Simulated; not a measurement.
# Ellingham lines: oxide stability, oxygen pressures, gas ratios and reactions at interfaces, step by step

A worked calculation. Computed by a small Python program that keeps every step. Command: `OMP_NUM_THREADS=1 python calculate.py 3029685 3029686 out.jsonl elling walk`. One thread of a shared host (Intel(R) Xeon(R) Processor @ 2.30GHz), about 0.01 s of CPU time with the checks. Intermediate numbers are printed to about 5 digits and carried at full precision; extremes and crossings named in words are read from the listed rows.

dG = dH - T dS with constant dH and dS, pure solids at unit activity unless said otherwise, pressures in bar. The gas reaction is 2 H2 + O2 -> 2 H2O. Melting, changes of phase, lower oxides and carbides, which would bend or add lines, are left out.

Inputs (values chosen for the exercise, modelled on Cr2O3 (oxide 1) and SiO2 (oxide 2)):
```
quantity                                        value       unit
dH of oxide 1                                  -746.9  kJ/mol O2
dS of oxide 1                                    -174  J/(mol K)
dH of oxide 2                                    -916  kJ/mol O2
dS of oxide 2                                    -176  J/(mol K)
dH of the gas reaction                           -492  kJ/mol O2
dS of the gas reaction                           -110  J/(mol K)
metal atoms per O2 in oxide 1, n             1.333333          -
activity of metal 1 in an alloy                 0.004          -
temperature T                                     950          K
gas ratio supplied, reducing over oxidising   1.3e+06          -
dH of 2 C + O2 -> 2 CO                           -223  kJ/mol O2
dS of 2 C + O2 -> 2 CO                            175  J/(mol K)
```

Reactions per mole of O2: 4/3 Cr + O2 -> oxide 1; Si + O2 -> oxide 2. Gas buffer: H2/H2O.

Constants: R = 8.314462618 J/(mol K).

## Free energies and dissociation pressures

dG = dH - T dS; metal and oxide coexist at log10 p(O2) = dG/(R T ln 10).

dG of oxide 1 = -581.6 kJ/mol O2

dG of oxide 2 = -748.8 kJ/mol O2

log10 p(O2) of oxide 1 = -31.978

log10 p(O2) of oxide 2 = -41.171

Oxide 2 lies lower, so its metal takes oxygen from the other oxide. Such pressures are far below any vacuum and are set only by buffers.

## Displacement at an interface

Metal 2 + oxide 1 -> metal 1 + oxide 2 has dG_x = dG_2 - dG_1 per mole of O2 moved. With metal 1 dissolved at activity a the reaction gains n R T ln a; it is at equilibrium for log10 a* = -dG_x/(n R T ln 10). The lines cross at T_x = (dH_2 - dH_1)/(dS_2 - dS_1).

dG_x, pure metals = -167.2 kJ/mol O2

dG_x at the activity a = -225.35 kJ/mol O2

log10 a* = 6.8948

Crossing temperature T_x: none between 300 and 2500 K

Metal 2 reduces oxide 1 at any activity of metal 1 up to 1, since a* is not below 1: an interlayer of oxide 2 grows. Compounds of the two metals and mixed oxides are left out and can change the verdict.

## The gas buffer

log10 p(O2) of the gas = dG_gas/(R T ln 10) - 2 log10(ratio); an oxide is in equilibrium with the ratio log10 r* = (dG_gas - dG_oxide)/(2 R T ln 10).

dG of the gas reaction = -387.5 kJ/mol O2

log10 p(O2) of the gas = -33.534

log10 r* of oxide 1 = 5.3361

log10 r* of oxide 2 = 9.9326

The gas oxidises metal 2 and keeps metal 1 clean: selective oxidation. The window for selective oxidation is 4.60 decades of the ratio wide.

## Temperature at which the supplied gas reduces oxide 1; reduction by carbon

With r* the gas ratio in equilibrium with oxide 1 (a higher ratio reduces it), r* = ratio at T_r = (dH_gas - dH_1)/(dS_gas - dS_1 + 2 R ln ratio), given only if between 300 and 2500 K. Carbon reduces oxide 1 at 1 bar of CO above T_C = (dH_C - dH_1)/(dS_C - dS_1); log10 p(CO) at T = (dG_1 - dG_C)/(2 R T ln 10).

T_r: 855 K

T_C = 1501.1 K

log10 p(CO) = -5.2880

The CO line falls with T because the reaction makes gas, while oxide lines rise, so they cross. Pumping CO down to 1e-6 bar lowers T_C to 905 K.

## The diagram

dG = dH - T dS for each reaction; the gas line is dG_gas - 2 R T ln(ratio), that is R T ln p(O2) of the supplied gas; the ratio in equilibrium with an oxide is log10 r* = (dG_gas - dG_oxide)/(2 R T ln 10).

Lines (kJ/mol O2):
```
T (K)  oxide 1  oxide 2  supplied gas  log10 r* 1  log10 r* 2
500     -659.9   -828.0       -554.05      11.643      20.423
650     -633.8   -801.6       -572.66       8.570      15.312
800     -607.7   -775.2       -591.28       6.650      12.118
950     -581.6   -748.8       -609.89       5.336       9.933
1100    -555.5   -722.4       -628.51       4.381       8.343
1250    -529.4   -696.0       -647.12       3.654       7.135
1400    -503.3   -669.6       -665.74       3.084       6.186
1600    -468.5   -634.4       -690.56       2.489       5.197
```

Oxide 1 is stable up to and reduced beyond a temperature between 800 and 950 K. Oxide 2 is stable up to and reduced beyond a temperature between 1400 and 1600 K. The gap of log10 r* between the oxides goes from 8.8 to 2.7 decades: it is the difference in dG over 2 R T ln 10.

Checks made by the program: the equilibrium ratio against the equilibrium constant of the reduction (relative difference below 1e-10).
